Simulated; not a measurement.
Worked calculation: thermodynamics of metal silicides: hull, first phase, silicon consumed, nucleation and stability against SiO2. Computed by a small Python program that keeps every step. Command: `OMP_NUM_THREADS=1 python calculate.py 3023925 3023926 out.jsonl silphase walk`. One thread of a shared host (Intel(R) Xeon(R) Processor @ 2.30GHz), about 0.01 s of CPU time with the checks. Intermediate numbers are printed to about 7 digits and carried at full precision; extremes and crossings named in words are read from the listed rows.

Entropies of formation of the solids are neglected, so heats stand for free energies. Si fractions: M5Si3 0.3750, MSi 0.5000, MSi2 0.6667.

Inputs (values chosen for the exercise, of the order of those of titanium silicides for heats and volumes only):
```
quantity                                      value          unit
heat of formation of M5Si3                    -73.5  kJ/mol atoms
heat of formation of MSi                      -66.1  kJ/mol atoms
heat of formation of MSi2                     -45.8  kJ/mol atoms
molar volume of M                             10.64      cm^3/mol
molar volume of Si                            12.06      cm^3/mol
Si fraction x_e at the lowest liquidus         0.32             -
metal thickness t                               5.3            nm
silicon available t_Si                           27            nm
change of interface energy gamma               0.22         J/m^2
temperature T                                  1000             K
dG of SiO2 at 900 K per mole of O2             -750        kJ/mol
dG of the oxide of M at 900 K per mole of O2   -785        kJ/mol
```

Phases: M5Si3, MSi, MSi2.

volumes of the three phases per mole of M (cm^3/mol): 15.3  18.2  26

resistivities of the three phases (microohm cm): 27  30  39

Constants: e = 1.602176634e-19 C; k_B = 8.617333262e-05 eV/K.

## Which phases are stable

A phase is stable if it lies below every straight line between a phase on its left and one on its right (M and Si at zero). Distance = its heat less the lowest such line, negative for a stable phase.

distance to the lowest tie line (kJ/mol atoms): M5Si3 -23.92500, MSi -4.47143, MSi2 -1.73333

All three are stable.

## First phase

Effective heat of formation: at the interface the mixture has the Si fraction x_e; the limiting element scales the heat, H_eff = H x_e/x if x_e < x, H (1 - x_e)/(1 - x) otherwise. The rule names the most negative as the first phase; its restriction to congruently melting phases is left out here.

H_eff (kJ/mol atoms): M5Si3 -62.720, MSi -42.304, MSi2 -21.984

most negative H_eff = -62.72 kJ/mol atoms

The rule picks M5Si3, ahead of MSi by 20.4 kJ/mol. The rule is empirical and ignores nucleation barriers.

## Thickness, silicon consumed, volume change, sheet resistance

Per phase M_a Si_b, for ample silicon (not limited to t_Si): silicide thickness = t V/V_M; silicon consumed = t (b/a) V_Si/V_M; net volume change = V/(V_M + (b/a) V_Si) - 1; the top surface lies (silicide thickness - silicon consumed) above the old interface; sheet resistance = resistivity/thickness.

Films:
```
phase  thickness (nm)  Si consumed (nm)  volume change (%)  top above old interface (nm)  sheet resistance (ohm)
M5Si3         7.62124           3.60440          -14.41038                      4.016842                35.42730
MSi           9.06579           6.00733          -19.82379                      3.058459                33.09144
MSi2         12.95113          12.01466          -25.20138                      0.936466                30.11321
```

silicon consumed by MSi = 6.007331 nm

sheet resistance of MSi = 33.09144 ohm

For a given sheet resistance the silicon consumed goes as resistivity x (b/a)/V: M5Si3 1.06, MSi 1.65, MSi2 3.00. It is least for M5Si3, which matters on shallow junctions and thin silicon. All three reactions shrink the total volume.

## End state on a thin silicon layer

Overall Si fraction x0 = (t_Si/V_Si)/(t_Si/V_Si + t/V_M). In equilibrium the two stable phases that bracket x0 share the atoms by the lever rule.

overall Si fraction x0 = 0.8180001

End state: MSi2 + Si

share of atoms in the Si-richer phase = 0.4540003

## Nucleation of MSi2 from MSi and Si

Where free silicon remains, MSi + Si -> MSi2 gains dH = 3 H(MSi2) - 2 H(MSi) per mole of M; per volume dG = |dH|/V(MSi2); r* = 2 gamma/dG, W* = 16 pi gamma^3/(3 dG^2). For comparison the same with MSi forming from the elements, 2 |H(MSi)|/V(MSi).

dH of the reaction = -5.2 kJ/mol M

driving force = 0.2 kJ/cm^3

critical radius = 2.2 nm

barrier W* = 27.83853 eV

W*/(k_B T) = 323.0527

barrier for MSi from the elements = 0.02110504 eV

The barrier is 1300 times that of MSi from the elements, since little energy is left to gain: homogeneous nucleation is out of reach, and only sites that cut the interface energy (grain boundaries, triple junctions) can start it.

## Metal on SiO2

Per mole of O2: M + SiO2 -> oxide of M + (1/b) M_a Si_b has dG = G(oxide of M) - G(SiO2) + ((a + b)/b) H for each silicide; without silicide the last term is absent.

dG without silicide = -35 kJ/mol O2

dG with silicide (kJ/mol O2): M5Si3 -231.0, MSi -167.2, MSi2 -103.7

lowest dG = -231 kJ/mol O2

The metal reduces SiO2 even without forming a silicide.

## First phase against the interface composition

The formulas are those given above.

H_eff (kJ/mol atoms):
```
x_e     M5Si3      MSi     MSi2  first phase
0.10  -19.600  -13.220   -6.870        M5Si3
0.20  -39.200  -26.440  -13.740        M5Si3
0.30  -58.800  -39.660  -20.610        M5Si3
0.36  -70.560  -47.592  -24.732        M5Si3
0.42  -68.208  -55.524  -28.854        M5Si3
0.48  -61.152  -63.456  -32.976          MSi
0.54  -54.096  -60.812  -37.098          MSi
0.60  -47.040  -52.880  -41.220          MSi
0.66  -39.984  -44.948  -45.342         MSi2
0.75  -29.400  -33.050  -34.350         MSi2
```

Each phase is a triangle with its apex at its own composition. In order of x_e the first phase is M5Si3, then MSi, then MSi2. On either side of all three the ranking is that of H/x (Si-poor) or H/(1 - x) (Si-rich).

Checks made by the program: conservation of silicon atoms (relative difference below 1e-10).
